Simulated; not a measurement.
Comparisons within one model: Kronig-Penney superlattice by transfer matrices. A value that a table varies takes the place of the one given here.

Wells (width a, potential 0, mass mw) alternate with barriers (width b, height V0, mass mb); period d = a + b; c = hbar^2/2m0. The vector (psi, psi'/m) is continuous, and a layer of thickness t carries it by M = [[cos kt, (m/k) sin kt], [-(k/m) sin kt, cos kt]] with k = sqrt(m (E - V)/c); for E < V, k = i kappa gives [[cosh, (m/kappa) sinh], [(kappa/m) sinh, cosh]] of kappa t. A Bloch state obeys cos(q d) = tr(Mb Mw)/2.

Constants: hbar^2/2m0 = 3.80998211 eV angstrom^2.

Values chosen for the exercise (near those of a GaAs superlattice with barriers of AlAs, Gamma valley only: the X edge of AlAs, about 0.2 eV up, is left out; shifted at random, so the results belong to these values and not to a real crystal):
- a = 32 angstrom (well width)
- V0 = 1 eV (barrier height)
- mw = 0.0687 m0 (mass in the wells)
- mb = 0.157 m0 (mass in the barriers)
- bs = (5.5, 8.2, 11, 14.3, 17.6, 22, 27.5) angstrom (barrier widths)
- b = 11 angstrom (barrier width)

## Barrier width

First miniband against b. m_z = -2 c f'/d^2 with f = tr M/2 at the bottom of the band. E1 is the level of the single well, kappa1 its decay constant in the barrier.

First miniband:
```
b (angstrom)  bottom (eV)  top (eV)  W (meV)   ln W  m_z (m0)
5.5                0.1142    0.2950    180.8  5.197    0.0952
8.2                0.1423    0.2508    108.5  4.686     0.120
11.0               0.1608    0.2252    64.42  4.165     0.159
14.3               0.1739    0.2089    35.08  3.558     0.232
17.6               0.1813    0.2004    19.16  2.953     0.351
22.0               0.1864    0.1949    8.569  2.148     0.635
27.5               0.1890    0.1922    3.137  1.143      1.40
```

E1 = 0.1906 eV
kappa1 = 0.1826 1/angstrom

W falls from 180.8 to 3.14 meV, and both edges close in on E1. The slope of ln W is -0.1892 per angstrom over the first two rows and -0.1827 over the last two, against -kappa1 = -0.1826: the width follows one power of the tunnelling amplitude once the wells couple weakly. m_z grows by a factor 14.7. Layers under about 10 angstrom are at the limit of envelope theory.

## From one barrier to a miniband

Transmission through N barriers separated by wells, between leads of the well material: T = 4/[(M11 + M22)^2 + (u M12 - M21/u)^2] with u = k/mw and M the product over all layers; twelve evenly spaced energies around the first miniband.

Transmission:
```
E (eV)    tr M/2 of a period   N = 1    N = 2     N = 4     N = 8
0.131804               2.229  0.0469  0.00247  7.75e-06  7.69e-11
0.143517               1.705  0.0504  0.00454  4.92e-05  5.97e-09
0.155229               1.219  0.0538  0.00948  0.000616  3.37e-06
0.166942               0.768  0.0571   0.0250     0.168    0.0544
0.178655               0.351  0.0603    0.115    0.0543     0.432
0.190367              -0.034  0.0635    0.937     0.788     0.487
0.202080              -0.387  0.0666    0.106    0.0572     0.975
0.213792              -0.711  0.0697   0.0357     0.985     0.944
0.225505              -1.007  0.0727   0.0190   0.00455  0.000918
0.237218              -1.276  0.0757   0.0124  0.000617  1.83e-06
0.248930              -1.520  0.0786  0.00915  0.000176  6.94e-08
0.260643              -1.739  0.0815  0.00728  7.19e-05  7.19e-09
```

5 of the energies lie in the miniband (|tr M/2| <= 1); there T for N = 8 runs between 0.0544 and 0.975. In the gaps it falls with N: at E = 0.2606 eV from 7.19e-05 (N = 4) to 7.19e-09 (N = 8), a slope of ln T of -2.30 a period, against -2 arccosh|tr M/2| = -2.30.

## What each parameter does

Bottom and width of the first miniband, the gap above it, and m_z = -2 c f'/d^2 with f = tr M/2. Each row changes one parameter from the base and keeps the others.

Results:
```
case             bottom (eV)  width (meV)  gap (meV)  m_z (m0)
base                  0.1608         64.4      477.2    0.1590
a = 29 angstrom       0.1797         76.8      533.3    0.1557
b = 13 angstrom       0.1696         44.5      502.0    0.1987
V0 = 1.15 eV          0.1745         56.2      517.3    0.1767
mw = 0.0618 m0        0.1648         69.2      509.6    0.1481
mb = 0.1805 m0        0.1572         54.0      489.6    0.1843
```

The largest shifts from the base row, up to three for each result and ties (the steps differ in size, so this ranks the rows, not the parameters). bottom (eV): a +0.0189, V0 +0.0137, b +0.0088. width (meV): b -19.9, a +12.4, mb -10.4. gap (meV): a +56.1, V0 +40.1, mw +32.4. m_z (m0): b +0.0398, mb +0.0254, V0 +0.0177.

A small program: `OMP_NUM_THREADS=1 python calculate.py 1280437 1280438 out.jsonl`; about 0.07 s, one thread, shared Intel(R) Xeon(R) Processor @ 2.30GHz.
